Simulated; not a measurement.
What moves the results: virtual-crystal alloy A(1-x)B(x) in sp3s* tight binding. A value that a table varies takes the place of the one given here.

sp3s* tight binding, nearest neighbours only: anion (a) at 0, cation (c) at a/4 (1,1,1), orbitals s, px, py, pz, s* on each; k in units of 2 pi/a. With phases e_j = exp(i (pi/2) k.n_j) for n = (1,1,1), (1,-1,-1), (-1,1,-1), (-1,-1,1): g0 = (e1+e2+e3+e4)/4, g1 = (e1+e2-e3-e4)/4, g2 = (e1-e2+e3-e4)/4, g3 = (e1-e2-e3+e4)/4. The diagonal holds the levels Esa, Epa, Exa (s*) and Esc, Epc, Exc. Anion-cation block: <sa|sc> = Vss g0; <sa|xc> = Vsapc g1; <xa|sc> = -Vscpa g1; <xa|xc> = Vxx g0; <xa|yc> = <ya|xc> = Vxy g3, <xa|zc> = <za|xc> = Vxy g2, <ya|zc> = <za|yc> = Vxy g1; <s*a|xc> = Vxapc g1; <xa|s*c> = -Vpaxc g1; y and z take g2 and g3 in place of g1; s-s* and s*-s* vanish.

Virtual crystal: a(x) = (1 - x) aA + x aB (Vegard); the six levels are averaged linearly; the seven couplings follow Harrison's rule, V(x) a(x)^2 = (1 - x) V_A aA^2 + x V_B aB^2. No spin-orbit coupling and no disorder. Gaps are measured from the top of the valence band at Gamma; the Delta value is the minimum on (kx,0,0) for kx from 0.5 to 1.

Inputs chosen for the exercise (A near a published set for InAs, B for AlAs; such sets place X and L only to about 0.5 eV; the results hold for these values, not for the real material):
- aA = 6.056 angstrom (lattice constant of A)
- aB = 5.656 angstrom (of B)
- pA = (-9.522, 0.908, -2.73, 3.712, 7.43, 6.758, -5.595, 1.842, 4.485, 3.031, 5.431, 3.386, 3.911) eV (order Esa, Epa, Esc, Epc, Exa, Exc, Vss, Vxx, Vxy, Vsapc, Vscpa, Vxapc, Vpaxc)
- pB = (-7.527, 0.981, -1.167, 3.576, 7.481, 6.747, -6.689, 1.885, 4.281, 5.113, 5.5, 4.527, 4.994) eV (the same for B)
- x = 0.9 (fraction of B)

## Gaps across the alloy

Bowing b from E(x) = (1 - x) E(0) + x E(1) - b x (1 - x), taken at x = 0.5.

Gaps (eV):

| x | a (angstrom) | Gamma | Delta | L |
|---|---|---|---|---|
| 0.000 | 6.0560 | 0.4238 | 2.2743 | 1.3583 |
| 0.125 | 6.0060 | 0.7394 | 2.2477 | 1.5010 |
| 0.250 | 5.9560 | 1.0589 | 2.2285 | 1.6512 |
| 0.375 | 5.9060 | 1.3828 | 2.2174 | 1.8088 |
| 0.500 | 5.8560 | 1.7109 | 2.2150 | 1.9735 |
| 0.625 | 5.8060 | 2.0435 | 2.2217 | 2.1452 |
| 0.750 | 5.7560 | 2.3807 | 2.2380 | 2.3234 |
| 0.875 | 5.7060 | 2.7226 | 2.2620 | 2.5075 |
| 1.000 | 5.6560 | 3.0693 | 2.2711 | 2.6967 |

bowing (eV): Gamma 0.143, Delta 0.231, L 0.216

What does this show, and why?

The lowest valley changes from Gamma to the Delta line near x = 0.69 (linear estimate between rows). The bowing is +0.143 (Gamma), +0.231 (Delta) and +0.216 eV (L); a positive value means that the gap sags below the straight line. The virtual crystal leaves out the part of the bowing that comes from disorder and bond relaxation, and this model places the Delta and L valleys only roughly, so crossings, or their absence, can differ from those of the real alloy.

## Two ways to average the couplings

The gaps with the 1/a^2 rule and with a plain linear average of all thirteen parameters.

Gaps (eV):

| x | Gamma | Delta | L | Gamma, linear | Delta, linear | L, linear |
|---|---|---|---|---|---|---|
| 0.10 | 0.6759 | 2.2525 | 1.4718 | 0.6848 | 2.2502 | 1.4765 |
| 0.25 | 1.0589 | 2.2285 | 1.6512 | 1.0778 | 2.2251 | 1.6616 |
| 0.50 | 1.7109 | 2.2150 | 1.9735 | 1.7369 | 2.2135 | 1.9889 |
| 0.75 | 2.3807 | 2.2380 | 2.3234 | 2.4009 | 2.2391 | 2.3358 |
| 0.90 | 2.7915 | 2.2653 | 2.5449 | 2.8014 | 2.2645 | 2.5511 |

What can be read from the table?

At x = 0.5 the two rules differ by -26.0 (Gamma), +1.5 (Delta) and -15.4 meV (L), with lattice constants 6.61 % apart: in terms of bowing, b = 4 times the sag at x = 0.5, the rule adds +0.104, -0.006 and +0.061 eV. The ends x = 0 and 1 are the same under both rules.

## Composition and lattice constants

Gaps of the alloy. Each row changes one parameter from the base and keeps the others.

Results:

| case | gap Gamma (eV) | gap Delta (eV) | gap L (eV) | kx of the Delta minimum |
|---|---|---|---|---|
| base | 2.7915 | 2.2653 | 2.5449 | 0.893 |
| x = 0.85 | 2.6538 | 2.2577 | 2.4702 | 0.944 |
| aA = 6.177 angstrom | 2.7897 | 2.2655 | 2.5436 | 0.896 |
| aB = 5.769 angstrom | 2.7938 | 2.2651 | 2.5465 | 0.891 |

What does this show?

The largest shifts from the base row, up to three for each result and ties (the steps differ in size, so this ranks the rows, not the parameters). gap Gamma (eV): x -0.1377, aB +0.0023, aA -0.0018. gap Delta (eV): x -0.0076, aB -0.0002, aA +0.0002. gap L (eV): x -0.0747, aB +0.0016, aA -0.0013. kx of the Delta minimum: x +0.050, aA +0.003, aB -0.002. The lattice constants enter only through the weights of the couplings.

Computed by a small Python program: `OMP_NUM_THREADS=1 python calculate.py 1451597 1451598 out.jsonl` (the numbers bound the seed that draws the inputs); one thread of a shared host (Intel(R) Xeon(R) Processor @ 2.30GHz), about 0.1 s for the whole set of steps.
